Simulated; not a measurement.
# Image-sensor pixel with a pinned photodiode, signal and noise: what changes with what

A buried n layer between a heavily doped p+ surface layer and a p layer is emptied into a floating diffusion, read through a source follower with correlated double sampling (reset noise cancelled). One-dimensional abrupt junctions; no blooming, lag or crosstalk.

Values chosen for this exercise; material values close to those of silicon: temperature T = 293 K; band gap Eg = 1.12 eV; relative permittivity of the semiconductor eps_r = 11.5; conduction-band density of states at T Nc = 2.67e19 cm^-3; valence-band density of states at T Nv = 2.6e19 cm^-3; photodiode area A = 2.4 um^2; doping of the buried n layer Nn = 6.1e16 cm^-3; thickness of that layer a = 310 nm; doping of the p layer below Np = 2.9e15 cm^-3; built-in voltage Vb = 0.8 V; floating-diffusion capacitance Cf = 2 fF; usable swing of the floating diffusion dV = 0.6 V; source-follower gain As = 0.88; read noise at the output vn = 93 uV; absorption coefficient (light near 940 nm) al = 0.0178 1/um; optical loss before the silicon Rf = 0.14; dead layer x1 = 0.06 um; depth of collection x2 = 4 um; generation lifetime tg = 0.0076 s; depleted depth Wd = 1.2 um; diffusion dark flux per ni^2 Jd = 1.7e6 x 1e-20 cm^4/s; gain non-uniformity pr = 1.4 %; exposure ti = 5 ms; photons on the photodiode per exposure Ph = 1100.

Constants: q = 1.602176634e-19 C, kB = 1.380649e-23 J/K, Vt = kB T/q, eps0 = 8.8541878128e-14 F/cm where lengths are in cm. Results are converted to the units shown.

Each table varies one quantity; the others keep the values above.

## Effect of the absorption coefficient

With k = 1 + Nn/Np, the two depletion regions meet at depth x = a sqrt(k)/(1 + sqrt(k)) from the p+ side; pinning voltage Vp = q Nn x^2/(2 eps0 eps_r) - Vb. Electrons in the diode at zero bias: Nn A [a - x0 (1 + 1/sqrt(k))], x0 = sqrt(2 eps0 eps_r Vb/(q Nn)). Floating-diffusion limit Cf dV/q; full well FW is the smaller of the two; conversion gain CG = q As/Cf; read noise in electrons vn/CG. QE = (1 - Rf)[exp(-al x1) - exp(-al x2)]. ni = sqrt(Nc Nv) exp(-Eg/(2 Vt)), Eg in volts; dark rates ni Wd A/tg (generation) and Jd ni^2 A (diffusion). Signal S = QE Ph; variance = S + dark rate x ti + (vn/CG)^2 + (pr S)^2; SNR = 20 log10(S/noise); dynamic range 20 log10(FW/noise at S = 0).

The same in every row: Vp (V) = 2.334; FW (electrons) = 7490; read noise (electrons) = 1.319; dark rate (electrons/s) = 2.343; dynamic range (dB) = 75.05.

Results:

| al (1/um) | QE | SNR (dB) |
|---|---|---|
| 0.01 | 0.03321 | 15.39 |
| 0.027 | 0.08665 | 19.63 |
| 0.074 | 0.2165 | 23.54 |
| 0.2 | 0.4633 | 26.65 |
| 0.55 | 0.7368 | 28.44 |
| 1.5 | 0.7838 | 28.67 |
| 4.1 | 0.6725 | 28.09 |
| 30 | 0.1422 | 21.76 |

Estimate the missing row, al = 11 1/um.

Computed row:

| al (1/um) | QE | SNR (dB) |
|---|---|---|
| 11 | 0.4445 | 26.48 |

With this row back in the table: As al goes from 0.01 to 30 1/um, the SNR goes from 15.4 through a maximum of 28.7 (at al = 1.5 1/um among the rows listed) to 21.8 dB and the dynamic range stays at 75.1 dB. QE goes from 0.0332 through a maximum of 0.784 (at al = 1.5 1/um among the rows listed) to 0.142: weakly absorbed light passes through, strongly absorbed light dies in the dead layer. In every row Vp passes 2 V, too high to empty the diode fully into a floating diffusion at usual supplies.

## Effect of the thickness of that layer

Same model as above.

The same in every row: FW (electrons) = 7490; read noise (electrons) = 1.319; QE = 0.05818; dark rate (electrons/s) = 2.343; SNR (dB) = 17.89; dynamic range (dB) = 75.05.

Effect of the thickness of that layer:

| a (nm) | Vp (V) |
|---|---|
| 230 | 0.9253 |
| 260 | 1.405 |
| 290 | 1.943 |
| 330 | 2.752 |
| 370 | 3.665 |
| 410 | 4.683 |
| 460 | 6.101 |

As a goes from 230 to 460 nm, the SNR stays at 17.9 dB and the dynamic range stays at 75.1 dB. Vp rises from 0.925 to 6.10 V and FW stays at 7490 electrons. For a = 330, 370, 410, 460 Vp passes 2 V, too high to empty the diode fully into a floating diffusion at usual supplies.

## Effect of the depth of collection

Same model as above.

The same in every row: Vp (V) = 2.334; FW (electrons) = 7490; read noise (electrons) = 1.319; dark rate (electrons/s) = 2.343; dynamic range (dB) = 75.05.

Results:

| x2 (um) | QE | SNR (dB) |
|---|---|---|
| 0.8 | 0.01124 | 10.34 |
| 2 | 0.02916 | 14.80 |
| 3.2 | 0.04670 | 16.92 |
| 5 | 0.07231 | 18.85 |
| 8 | 0.1132 | 20.79 |
| 13 | 0.1767 | 22.69 |
| 20 | 0.2567 | 24.25 |

Estimate the missing row, x2 = 1.3 um.

Computed row:

| x2 (um) | QE | SNR (dB) |
|---|---|---|
| 1.3 | 0.01875 | 12.77 |

With this row back in the table: As x2 goes from 0.8 to 20 um, the SNR rises from 10.3 to 24.2 dB and the dynamic range stays at 75.1 dB. QE rises from 0.0112 to 0.257; the absorption length is 56.2 um. In every row Vp passes 2 V, too high to empty the diode fully into a floating diffusion at usual supplies.

A small program, about 0.01 s, one thread, Intel Xeon 2.30GHz (shared host): `OMP_NUM_THREADS=1 python calculate.py 2630131 2630132 out.jsonl`
